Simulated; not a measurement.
Inputs raised by 10 %, one at a time: MOS capacitor with interface traps: C-V stretch-out, conductance peak and subthreshold swing. Computed by a small Python program. Command: `OMP_NUM_THREADS=1 python calculate.py 3005107 3005108 out.jsonl mostraps sens`. One thread of a shared host (Intel(R) Xeon(R) Processor @ 2.30GHz), about 0.01 s of CPU time with the checks.

Energies at the interface are counted from the valence band. psi > 0 means bending towards depletion, so the surface potential is +psi. Boltzmann statistics, full ionisation, no quantum confinement. Traps are neutral when filled up to E_n, with a sharp (zero-temperature) occupation.

Inputs (values chosen for the exercise, modelled on InP, with an insulator like HfO2):

| quantity | value | unit |
|---|---|---|
| gap E_g | 1.34 | eV |
| electron mass m_e | 0.082 | m_0 |
| valleys M_c | 1 | - |
| hole mass m_h | 0.592 | m_0 |
| dielectric constant eps_s | 12.9 | - |
| doping N | 9.1e+17 | cm^-3 |
| insulator constant eps_ox | 20.9 | - |
| insulator thickness t_ox | 3.2 | nm |
| work-function difference phi_ms | 0.22 | V |
| fixed charge N_f | 1.1e+12 | cm^-2 |
| trap density D_0 | 5.5e+10 | cm^-2 eV^-1 |
| neutrality level E_n | 0.57 | eV |
| capture cross-section sigma | 2e-17 | cm^2 |
| band bending towards depletion psi | 0.28 | V |
| temperature T | 300 | K |
| peak density D_1 | 1.5e+11 | cm^-2 eV^-1 |
| peak width w | 0.059 | eV |
| peak position E_p | 0.789 | eV |

Substrate: p-type. Trap spectrum: flat plus a Gaussian peak.

Constants: m_0 = 9.1093837015e-31 kg; k_B = 1.380649e-23 J/K; h = 6.62607015e-34 J s; k_B = 8.617333262e-05 eV/K; eps_0 = 8.8541878128e-12 F/m; e = 1.602176634e-19 C.

Method:
- N_c = 2 M_c (2 pi m_e k_B T/h^2)^(3/2) and N_v = 2 (2 pi m_h k_B T/h^2)^(3/2), masses in units of m_0.
- n_i = sqrt(N_c N_v) exp(-E_g/2 k_B T); E_F = k_B T ln(N_v/N); phi_B = (k_B T/e) ln(N/n_i); L_D = sqrt(eps_s eps_0 k_B T/(e^2 N)); C_ox = eps_ox eps_0/t_ox.
- With u = psi/k_B T and r = (n_i/N)^2: F = sqrt(exp(-u) + u - 1 + r (exp(u) - u - 1)); Q_s = -sign(u) sqrt(2) eps_s eps_0 (k_B T/e) F/L_D; C_s = (eps_s eps_0/(sqrt(2) L_D)) |1 - exp(-u) + r (exp(u) - 1)|/F; at high frequency, below strong inversion, the terms in r are dropped.
- D(E) = D_0 + D_1 exp(-(E - E_p)^2/2 w^2).
- E_F at the interface is E_s = E_F + psi; Q_it = -e int from E_n to E_s of D(E) dE; C_it = e D(E_s) (per volt); V_G = phi_ms + psi - (Q_s + Q_it + e N_f)/C_ox.
- C_LF = [1/C_ox + 1/(C_s + C_it)]^-1; C_HF = [1/C_ox + 1/C_s(HF)]^-1; high-low estimate D = [(1/C_LF - 1/C_ox)^-1 - (1/C_HF - 1/C_ox)^-1]/e; stretch-out |dV_G/d psi| = 1 + (C_s + C_it)/C_ox; swing factor at this bending (the subthreshold swing when psi lies between phi_B and 2 phi_B) S = ln(10) (k_B T/e)(1 + (C_s(HF) + C_it)/C_ox).
- v = sqrt(3 k_B T/m) with the majority mass; surface density n_s = N exp(-psi/k_B T); tau = 1/(sigma v n_s); for a continuum of levels G_p/omega = C_it ln(1 + omega^2 tau^2)/(2 omega tau), which peaks at omega tau = 1.98, the frequency 1.98/(2 pi tau); potential fluctuations are left out.

Runs:

| input moved | from | to | C_LF (microF/cm^2) | stretch-out | peak frequency (Hz) | peak of G_p/omega (microF/cm^2) |
|---|---|---|---|---|---|---|
| base run | - | - | 0.52811 | 1.1005 | 1722.0 | 0.0035457 |
| trap density D_0 (cm^-2 eV^-1) | 5.5e+10 | 6.05e+10 | 0.52884 | 1.1007 | 1722.0 | 0.0039003 |
| peak density D_1 (cm^-2 eV^-1) | 1.5e+11 | 1.65e+11 | 0.52811 | 1.1005 | 1722.0 | 0.0035457 |
| insulator constant eps_ox | 20.9 | 22.99 | 0.53253 | 1.0914 | 1722.0 | 0.0035457 |
| doping N (cm^-3) | 9.1e+17 | 1.001e+18 | 0.55107 | 1.1053 | 1894.1 | 0.0035457 |
| fixed charge N_f (cm^-2) | 1.1e+12 | 1.21e+12 | 0.52811 | 1.1005 | 1722.0 | 0.0035457 |
| band bending towards depletion psi (V) | 0.28 | 0.308 | 0.50394 | 1.0955 | 583.0 | 0.0035457 |
| temperature T (K) | 300 | 330 | 0.53051 | 1.1010 | 4834.3 | 0.0035457 |

Exponents ln(y'/y) / ln(x'/x):

| input | C_LF | stretch-out | peak frequency | peak of G_p/omega |
|---|---|---|---|---|
| trap density D_0 | 0.014 | 0.001 | 0.000 | 1 |
| peak density D_1 | 0.000 | 0.000 | 0.000 | 0 |
| insulator constant eps_ox | 0.087 | -0.087 | 0.000 | 0 |
| doping N | 0.447 | 0.046 | 1.000 | 0 |
| fixed charge N_f | 0.000 | 0.000 | 0.000 | 0 |
| band bending towards depletion psi | -0.491 | -0.048 | -11.364 | 0 |
| temperature T | 0.048 | 0.005 | 10.831 | 0 |

Among the inputs moved here: C_LF answers most in size to band bending towards depletion psi (exponent -0.491), next to doping N (+0.447); its exponent is below 0.0005 for peak density D_1, fixed charge N_f. Stretch-out answers most in size to insulator constant eps_ox (exponent -0.087), next to band bending towards depletion psi (-0.048); its exponent is below 0.0005 for peak density D_1, fixed charge N_f. Peak frequency answers most in size to band bending towards depletion psi (exponent -11.364), next to temperature T (+10.831); its exponent is below 0.0005 for trap density D_0, peak density D_1, insulator constant eps_ox, fixed charge N_f. Its exponent +1.000 in doping N: n_s is proportional to N at fixed bending. Peak of G_p/omega answers most in size to trap density D_0 (exponent +1.000); its exponent is below 0.0005 for peak density D_1, insulator constant eps_ox, doping N, fixed charge N_f, band bending towards depletion psi, temperature T. Its exponent +1.000 in trap density D_0: the peak measures D directly.

Caution (all rows): the bulk E_F lies within 3 k_B T of the majority band, where the dopants may be only partly ionised.

Extremes, crossings and ranges named in words are read from the listed rows.
